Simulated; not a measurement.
Inside a calculation. Model: sublimation growth of silicon carbide: vapour species, transport through an inert gas, growth rate and heat balance. Computed by a small Python program that keeps every step. Command: `OMP_NUM_THREADS=1 python calculate.py 3120370 3120371 out.jsonl pvt walk`. One thread of a shared host (Intel(R) Xeon(R) Processor @ 2.30GHz), about 0.01 s of CPU time with the checks. Intermediate numbers are printed to about 6 digits and carried at full precision; extremes and crossings named in words are read from the listed rows.

One-dimensional transport from source to seed; both surfaces are in equilibrium with SiC and carbon. Silicon is in excess in the vapour, so the carbon flux sets the growth. Molar volume of SiC 12.47 cm^3/mol; masses 28.09, 68.18 and 52.11 g/mol for Si, Si2C and SiC2.

Inputs (values chosen for the exercise, of the order of those over SiC in contact with graphite):

| quantity | value | unit |
|---|---|---|
| A(Si) | 12.83 | - |
| B(Si) | 27450 | K |
| A(Si2C) | 14.94 | - |
| B(Si2C) | 34200 | K |
| A(SiC2) | 15.07 | - |
| B(SiC2) | 34130 | K |
| seed temperature T | 2540 | K |
| source less seed temperature | 67 | K |
| gap L | 1.8 | cm |
| inert gas pressure p | 4000 | Pa |
| diffusivity at 273 K and 1e5 Pa | 0.13 | cm^2/s |
| temperature exponent of D | 1.67 | - |
| sticking coefficient alpha | 1 | - |
| thermal conductivity of the crystal | 0.25 | W/(cm K) |
| heat released per mole of SiC | 550 | kJ/mol |
| boule length | 3.4 | cm |

Constants: k_B = 1.380649e-23 J/K; u = 1.6605390666e-27 kg; N_A = 6.02214076e+23 1/mol.

## Vapour at seed and source

log10(p_i/Pa) = A_i - B_i/T. Si/C = (p_Si + 2 p_Si2C + p_SiC2)/(p_Si2C + 2 p_SiC2); the carbon carried is p_Si2C + 2 p_SiC2.

pressures at the seed (Pa): Si 105.418, Si2C 29.884, SiC2 42.953

pressures at the source (Pa): Si 199.828, Si2C 66.294, SiC2 95.131

Si/C in the vapour at the seed = 1.79756

total at the source = 361.253 Pa

ratio of carbon carried, source over seed = 2.21572

Si is the main species at the seed.

## Transport and growth rate

D = D0 (T_m/273)^n (1e5/p) at the mean temperature T_m. Flux of species i: J_i = (p_source - p_seed)/(R_d + R_i), R_d = k_B T_m L/D, R_i = 2 sqrt(2 pi m_i k_B T_m)/alpha for the two surfaces. Growth rate = (J_Si2C + 2 J_SiC2) V_m/N_A. Excess silicon = (J_Si + 2 J_Si2C + J_SiC2)/(J_Si2C + 2 J_SiC2) - 1.

D = 137.742 cm^2/s

R_d/R_i for SiC2 = 167.034

fluxes (1/(cm^2 s)): Si 2.02442e+17, Si2C 7.78836e+16, SiC2 1.11709e+17

growth rate = 0.224604 mm/h

excess silicon per SiC grown = 0.559631

time for the boule at this rate = 151.377 h

Diffusion through the gas limits the rate. These fluxes carry 0.56 silicon atoms per SiC beyond what growth needs; they must escape or react with the walls, and the source is left rich in carbon.

## Self-heating of the growth face

The heat of growth q = rate x heat/V_m must flow back through the boule and raises its face by q h/k. With the back of the boule held at T, the face sits at T + x where x = q(T + x, dT - x) h/k; other heat flows are left out.

heat of growth at the first rate = 0.275177 W/cm^2

rise of the face x = 3.60598 K

rate with self-heating = 0.216416 mm/h

loss of rate = 3.64551 %

## Pressure as the throttle

The formulas are those given above.

Against the inert gas pressure:

| p (Pa) | D (cm^2/s) | R_d/R_i for SiC2 | rate (mm/h) |
|---|---|---|---|
| 10 | 5.50969e+04 | 4.17584e-01 | 2.59949e+01 |
| 30 | 1.83656e+04 | 1.25275e+00 | 1.64969e+01 |
| 100 | 5.50969e+03 | 4.17584e+00 | 7.24238e+00 |
| 300 | 1.83656e+03 | 1.25275e+01 | 2.78297e+00 |
| 1000 | 5.50969e+02 | 4.17584e+01 | 8.82089e-01 |
| 3000 | 1.83656e+02 | 1.25275e+02 | 2.98858e-01 |
| 10000 | 5.50969e+01 | 4.17584e+02 | 9.01757e-02 |
| 30000 | 1.83656e+01 | 1.25275e+03 | 3.01083e-02 |
| 80000 | 6.88711e+00 | 3.34067e+03 | 1.12964e-02 |

The exponent d ln(rate)/d ln p is -0.41 between the first rows and -1.00 between the last; R_d equals R_i at p = 24 Pa. At 8e4 Pa the rate is 0.013 of that at 1000 Pa, which is why a high pressure can hold growth back during heat-up. Rows with p below a few times 360 Pa, the vapour pressure of the source, are outside the dilute model.

Checks made by the program: small-dT limit of the rate against the derivative of the pressures (relative difference 6e-06).
